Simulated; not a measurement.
Worked calculation: Schottky barrier with interface states (Cowley-Sze model), image lowering and contact resistance. Computed by a small Python program that keeps every step. Command: `OMP_NUM_THREADS=1 python calculate.py 3006138 3006139 out.jsonl pinning walk`. One thread of a shared host (Intel(R) Xeon(R) Processor @ 2.30GHz), about 0.01 s of CPU time with the checks. Intermediate numbers are printed to about 5 digits and carried at full precision; extremes and crossings named in words are read from the listed rows.

An n-type semiconductor under a metal. The barrier lies between the Schottky-Mott limit phi_M - chi and the Bardeen limit E_g - E_n, E_n being the neutrality level of the interface states; the space-charge term of the full Cowley-Sze expression is left out.

Inputs (values chosen for the exercise, with gap, mass and screening modelled on ZnO):
```
quantity,value,unit
gap E_g,3.32,eV
electron affinity chi,4.35,eV
metal work function phi_M,5.02,eV
neutrality level E_n above the valence band,2.46,eV
interface-state density D,5e+14,cm^-2 eV^-1
dipole layer thickness delta,0.15,nm
dipole layer constant eps_i,2,-
dielectric constant eps_s,8.03,-
electron mass m_e,0.259,m_0
valleys M_c,1,-
donor density N,1.5e+19,cm^-3
temperature T,350,K
reverse bias V_r,2.9,V
```

Pinning factor from: interface states.

Constants: e = 1.602176634e-19 C; eps_0 = 8.8541878128e-12 F/m; k_B = 8.617333262e-05 eV/K; m_0 = 9.1093837015e-31 kg; k_B = 1.380649e-23 J/K; h = 6.62607015e-34 J s; hbar = 1.054571817e-34 J s.

## Pinning factor and barrier

S = 1/(1 + e^2 D delta/(eps_i eps_0)); for D per eV, e^2 D is the number e x D in SI units, with 1 cm^-2 = 1e4 m^-2. phi_B = S (phi_M - chi) + (1 - S)(E_g - E_n); the hole barrier is E_g - phi_B.

pinning factor S = 0.12844

Schottky-Mott barrier = 0.67 eV

Bardeen barrier = 0.86 eV

barrier phi_B = 0.83560 eV

hole barrier = 2.4844 eV

The contact is strongly pinned: the metal hardly matters.

## Depletion layer and image lowering under reverse bias

N_c = 2 M_c (2 pi m_e k_B T/h^2)^(3/2); xi = E_c - E_F solves N = N_c F_1/2(-xi/k_B T) (bisection; full ionisation). F_1/2(eta) = (2/sqrt(pi)) int_0^infinity sqrt(x)/(1 + exp(x - eta)) dx, by the trapezoid rule in t = sqrt(x) with step 0.02 up to t = 12 (for eta < -12 by exp(eta) - exp(2 eta)/2^(3/2)). V_bi = phi_B - xi; W = sqrt(2 eps_s eps_0 (V_bi + V_r - k_B T/e)/(e N)); field at the metal E_m = e N W/(eps_s eps_0); image lowering sqrt(e E_m/(4 pi eps_s eps_0)).

N_c = 4.1681e+18 cm^-3

xi = -0.075252 eV

built-in voltage V_bi = 0.91085 V

depletion width W = 14.957 nm

field E_m = 5.0556e+06 V/cm

image lowering = 0.30109 eV

Caution: the field is near or above breakdown for such a gap, so avalanche or tunnelling current would take over. Caution: the image lowering is a large part of the barrier, so these depletion and emission formulas are rough. Caution: the field is near breakdown. Caution: the semiconductor is degenerate: the k_B T/e term in W and the parabolic band are then rough. Caution: E_00 = (e hbar/2) sqrt(N/(m_e eps_s eps_0)) is above 0.3 k_B T, so tunnelling through the barrier adds to the thermionic currents, most of all under reverse bias.

## Thermionic current

A* = 4 pi e m_e M_c k_B^2/h^3 (a simple valley count); J_s = A* T^2 exp(-phi/k_B T). J_0 uses phi_B; the reverse current uses phi_B less the image lowering, times 1 - exp(-V_r/k_B T).

Richardson constant A* = 31.125 A cm^-2 K^-2

J_0 = 3.5415e-06 A/cm^2

thermionic reverse current = 0.076693 A/cm^2

Image lowering raises the reverse current by a factor 21700.

## Tunnelling scale and contact resistivity

E_00 = (e hbar/2) sqrt(N/(m_e eps_s eps_0)), E_0 = E_00 coth(E_00/k_B T); scaling form of the contact resistivity rho_c = (k_B/(e A* T)) exp(phi_B/E_0), which is the thermionic result when E_00 << k_B T and keeps only the leading exponential of tunnelling when E_00 >> k_B T; image lowering is left out of it.

E_00 = 0.049861 eV

E_00/k_B T = 1.6532

E_0 = 0.053655 eV

contact resistivity rho_c = 0.045884 ohm cm^2

With the usual bounds 0.5 and 5 on E_00/k_B T the regime is thermionic-field emission. Caution: outside the thermionic regime the prefactor of rho_c is only an order-of-magnitude estimate.

## Choosing the metal

The formulas are those given above.

Against work function:
```
phi_M (eV),Schottky-Mott (eV),phi_B (eV),J_0 (A/cm^2),rho_c (ohm cm^2)
4.35,0.00,0.74954,6.1423e-05,0.00923
4.58,0.23,0.77908,2.3065e-05,0.01600
4.81,0.46,0.80862,8.6612e-06,0.02775
5.04,0.69,0.83817,3.2524e-06,0.04813
5.26,0.91,0.86642,1.2744e-06,0.08150
5.49,1.14,0.89596,4.7856e-07,0.14135
5.72,1.37,0.92550,1.7970e-07,0.24513
5.95,1.60,0.95505,6.7481e-08,0.42512
```

A span of 1.60 eV in work function moves the barrier by 0.206 eV (slope S = 0.128) and rho_c by 1.7 decades. The barrier equals its Schottky-Mott value only at phi_M = chi + E_g - E_n = 5.21 eV, where the interface states are neutral.

## Doping the contact

Regimes: thermionic below E_00/k_B T = 0.5, field emission above 5.

Against doping:
```
N (cm^-3),1e10/sqrt(N),E_00/k_B T,rho_c (ohm cm^2),regime
1.00e+16,1.0000e+02,4.2685e-02,8.3743e+03,thermionic emission
1.00e+17,3.1623e+01,1.3498e-01,7.2062e+03,thermionic emission
1.00e+18,1.0000e+01,4.2685e-01,1.7746e+03,thermionic emission
3.00e+18,5.7735e+00,7.3933e-01,1.3504e+02,thermionic-field emission
1.00e+19,3.1623e+00,1.3498e+00,4.8859e-01,thermionic-field emission
3.00e+19,1.8257e+00,2.3380e+00,8.9033e-04,thermionic-field emission
1.00e+20,1.0000e+00,4.2685e+00,5.1984e-06,thermionic-field emission
3.00e+20,5.7735e-01,7.3933e+00,3.3544e-07,field emission
1.00e+21,3.1623e-01,1.3498e+01,6.1599e-08,field emission
```

Even over the thermionic rows rho_c falls by a factor 4.7, since the barrier is many E_0 high, and then it falls faster, by 11.1 decades in all; in field emission ln rho_c is linear in 1/sqrt(N). It passes below 1e-7 ohm cm^2 at N = 1e21 cm^-3 of those listed.

Checks made by the program: charge in the layer against the field (relative difference below 1e-10).
